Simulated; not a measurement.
# Changing the gap L

Model: sublimation growth of silicon carbide: vapour species, transport through an inert gas, growth rate and heat balance. Computed by a small Python program. Command: `OMP_NUM_THREADS=1 python calculate.py 3120222 3120223 out.jsonl pvt sweep`. One thread of a shared host (Intel(R) Xeon(R) Processor @ 2.30GHz), about 0.01 s of CPU time with the checks.

One-dimensional transport from source to seed; both surfaces are in equilibrium with SiC and carbon. Silicon is in excess in the vapour, so the carbon flux sets the growth. Molar volume of SiC 12.47 cm^3/mol; masses 28.09, 68.18 and 52.11 g/mol for Si, Si2C and SiC2.

Inputs (values chosen for the exercise, of the order of those over SiC in contact with graphite):

| quantity | value | unit |
|---|---|---|
| A(Si) | 12.8 | - |
| B(Si) | 27520 | K |
| A(Si2C) | 14.9 | - |
| B(Si2C) | 34180 | K |
| A(SiC2) | 15.12 | - |
| B(SiC2) | 34040 | K |
| seed temperature T | 2490 | K |
| source less seed temperature | 89 | K |
| inert gas pressure p | 9300 | Pa |
| diffusivity at 273 K and 1e5 Pa | 0.083 | cm^2/s |
| temperature exponent of D | 1.83 | - |
| sticking coefficient alpha | 1 | - |
| boule length | 0.53 | cm |

Constants: k_B = 1.380649e-23 J/K; u = 1.6605390666e-27 kg; N_A = 6.02214076e+23 1/mol.

Method:
- log10(p_i/Pa) = A_i - B_i/T.
- D = D0 (T_m/273)^n (1e5/p) at the mean temperature T_m. Flux of species i: J_i = (p_source - p_seed)/(R_d + R_i), R_d = k_B T_m L/D, R_i = 2 sqrt(2 pi m_i k_B T_m)/alpha for the two surfaces. Growth rate = (J_Si2C + 2 J_SiC2) V_m/N_A.
- Excess silicon = (J_Si + 2 J_Si2C + J_SiC2)/(J_Si2C + 2 J_SiC2) - 1.

One run for each value:

| gap L (cm) | growth rate (mm/h) | R_d/R_i for SiC2 |
|---|---|---|
| 0.05 | 2.8926 | 12.0 |
| 0.11 | 1.3739 | 26.5 |
| 0.23 | 0.6702 | 55.4 |
| 0.48 | 0.3242 | 115.6 |
| 1.00 | 0.1563 | 240.8 |
| 2.20 | 0.0712 | 529.9 |
| 4.70 | 0.0334 | 1132.0 |
| 10.00 | 0.0157 | 2408.5 |

Over the rows, growth rate (mm/h) falls from 2.89 to 0.0157 (exponent d ln y / d ln x -0.94 between the first rows and -1.00 between the last); R_d/R_i for SiC2 rises from 12.0 to 2410 (exponent d ln y / d ln x about 1.0 throughout). The exponent of growth rate stays between -1.00 and -0.94, near -1: diffusion through the gas.
